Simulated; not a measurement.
# A single thermoelectric leg as a cooler, constant properties: effects of single changes

One leg between Th and Tc = Th - dT, with R = (l/sg + 2 rc)/A and K = ka A/l. Half of the Joule heat, contacts included, reaches each end.

Values chosen for this exercise:
- S = 142 uV/K (size of the Seebeck coefficient)
- sg = 660 S/cm (electrical conductivity)
- ka = 2.81 W/(m K) (thermal conductivity)
- l = 1.8 mm (leg length)
- A = 1.2 mm^2 (leg area)
- Th = 310 K (hot-side temperature)
- rc = 3.3e-7 ohm cm^2 (resistivity of each of the two contacts)
- dT = 11 K (temperature difference)

Each table varies one quantity; the others keep the values above.

## Cooling against current

Qc = S Tc I - I^2 R/2 - K dT, power W = S dT I + I^2 R, COP = Qc/W. Qc is largest at I_q = S Tc/R, and COP at I_c = S dT/(R (Mz - 1)), Mz = sqrt(1 + Z (Th + Tc)/2), where COP = (Tc/dT)(Mz - Th/Tc)/(Mz + 1).

Results:
```
I (A)	Qc (mW)	W (mW)	COP
0.149	-14.533	0.73853	-19.679
0.451	-3.7751	5.3384	-0.70716
0.753	4.9053	14.094	0.34805
1.05	11.416	26.758	0.42663
1.66	18.484	65.372	0.28276
1.96	18.851	90.582	0.20811
2.26	17.167	119.89	0.14319
2.56	13.433	153.30	0.087622
2.87	7.4201	192.14	0.038619
3.17	-0.48320	233.89	-0.0020659
```

Estimate the missing row, I = 1.36 A.

Computed row:
```
I (A)	Qc (mW)	W (mW)	COP
1.36	16.067	44.262	0.36300
```

With this row back in the table: Qc goes from -14.5 through a maximum of 18.9 (at I = 1.96 A among the rows listed) to -0.483 mW, and the COP goes from -19.7 through a maximum of 0.427 (at I = 1.05 A among the rows listed) to -0.00207. The exact optima are I_q = 1.86 A and I_c = 0.986 A: Peltier cooling grows as I and Joule heat as I^2. A negative Qc means that the leg heats the cold side.

## Effect of the leg length with contact resistance

Same model as above.

Z = S^2/(R K); the lowest cold side is Tc,min = (sqrt(1 + 2 Z Th) - 1)/Z, so dT,max = Z Tc,min^2/2.

Effect of the leg length with contact resistance:
```
l (mm)	Z Th	dT,max (K)	largest Qc/A (W/cm^2)
0.0051	0.07918	11.39	23.03
0.011	0.1052	14.78	106.4
0.024	0.1243	17.18	81.00
0.052	0.1355	18.56	46.12
0.11	0.1412	19.25	23.92
0.24	0.1442	19.61	11.47
0.52	0.1456	19.78	5.401
1.1	0.1462	19.86	2.577
2.4	0.1466	19.89	1.186
```

Z Th rises from 0.0792 to 0.147, towards S^2 sg Th/ka = 0.147; the contacts halve it at l = 2 rc sg = 0.00436 mm. The largest cooling flux goes from 23.0 through a maximum of 106 (at l = 0.011 mm among the rows listed) to 1.19 W/cm^2.

Computed by a small program: `OMP_NUM_THREADS=1 python calculate.py 2800018 2800019 out.jsonl`, one thread of a shared Intel Xeon 2.30GHz, about 0.01 s for the whole run.
